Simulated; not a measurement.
Crystal pulling from the melt: segregation, interface stability, heat balance and point-defect regime. Changing the gradient in the melt G_L. Computed by a small Python program. Command: `OMP_NUM_THREADS=1 python calculate.py 3026025 3026026 out.jsonl pull sweep`. One thread of a shared host (Intel(R) Xeon(R) Processor @ 2.30GHz), about 0.03 s of CPU time with the checks.

A dilute solute; steady pulling with a flat interface unless it is found unstable.

Inputs (values chosen for the exercise, modelled on aluminium in silicon):
```
quantity                         value          unit
equilibrium coefficient k0      0.0019             -
initial melt concentration C0    2e+17        1/cm^3
diffusivity in the melt D      0.00025        cm^2/s
kinematic viscosity nu          0.0031        cm^2/s
crystal rotation                     8           rpm
pull rate V                       0.39        mm/min
solid conductivity k_S            22.2       W/(m K)
melt conductivity k_L             62.5       W/(m K)
latent heat per volume L          4180        J/cm^3
melting point T_m                 1685             K
interface energy gamma            0.36         J/m^2
frozen fraction g                 0.19             -
critical ratio xi_c               0.14  mm^2/(min K)
```

Loss from the melt surface: none.

Constants: k_B = 1.380649e-23 J/K.

Method:
- delta = 1.61 D^(1/3) nu^(1/6) omega^(-1/2), omega = 2 pi rpm/60; k_eff = k0/[k0 + (1 - k0) exp(-V delta/D)] (Burton, Prim and Slichter); the melt at the interface is enriched by k_eff/k0.
- Axial profile: C_s = k_eff C0 (1 - g)^(k_eff - 1); bulk melt C_L = C_s/k_eff. Usable fraction: the g at which C_s has changed by 30 % from its first value (0.99 at most).
- k_S G_S = k_L G_L + L V; the largest rate for this G_S, with G_L = 0, is k_S G_S/L. Voronkov: the crystal grows vacancy-rich if V/G_S > xi_c and interstitial-rich if below; at fixed G_L the neutral rate solves V = xi_c G_S(V).
- Liquidus slope per concentration (van 't Hoff): |m| = k_B T_m^2 (1 - k0)/L. Solute gradient at the interface: G_C = (V/D) C_s (1 - k0)/k0. Constitutional supercooling sets in when |m| G_C > G_L. Critical C_s from the equality.
- Mullins-Sekerka for a thick solute layer: a ripple of wave number w grows if S(w) = -Gam w^2 - G* + |m| G_C (w* - V/D)/(w* - (1 - k0) V/D) > 0, Gam = gamma T_m/L, G* = (k_S G_S + k_L G_L)/(k_S + k_L), w* = V/(2D) + sqrt((V/(2D))^2 + w^2).
- The critical C_s is that at which the maximum of S over w is zero.

One run for each value; columns: (1) gradient in the melt G_L (K/cm); (2) V/G_S (mm^2/(min K)); (3) critical C_s (1/cm^3); (4) critical C_s, Mullins-Sekerka (1/cm^3); (5) neutral pull rate (mm/min); (6) wavelength at onset (micrometre):
```
(1)       (2)         (3)         (4)     (5)     (6)
2.0   0.21825  1.5644e+17  4.8218e+17  0.1406  5729.8
3.1   0.18601  2.4249e+17  6.0922e+17  0.2179  5327.6
4.7   0.15312  3.6764e+17  7.9401e+17  0.3304  4904.1
7.2   0.11997  5.6319e+17  1.0827e+18  0.5062  4448.7
11.0  0.09026  8.6043e+17  1.5215e+18  0.7733  3995.4
17.0  0.06489  1.3298e+18  2.2144e+18  1.1951  3546.5
26.0  0.04565  2.0338e+18  3.2536e+18  1.8278  3136.5
40.0  0.03124  3.1289e+18  4.8702e+18  2.8120  2755.8
```

Describe and explain the trends.

Over the rows, V/G_S (mm^2/(min K)) falls from 0.218 to 0.0312 (exponent d ln y / d ln x -0.36 between the first rows and -0.88 between the last); critical C_s (1/cm^3) rises from 1.56e17 to 3.13e18 (exponent d ln y / d ln x about 1.0 throughout); critical C_s, Mullins-Sekerka (1/cm^3) rises from 4.82e17 to 4.87e18 (exponent d ln y / d ln x 0.53 between the first rows and 0.94 between the last). The exponent of critical C_s stays at 1: the criterion compares with G_L.

Caution (all rows): the onset wavelength exceeds the stirred boundary layer, so flow cuts off the solute field assumed in this theory.

Extremes, crossings and ranges named in words are read from the listed rows.
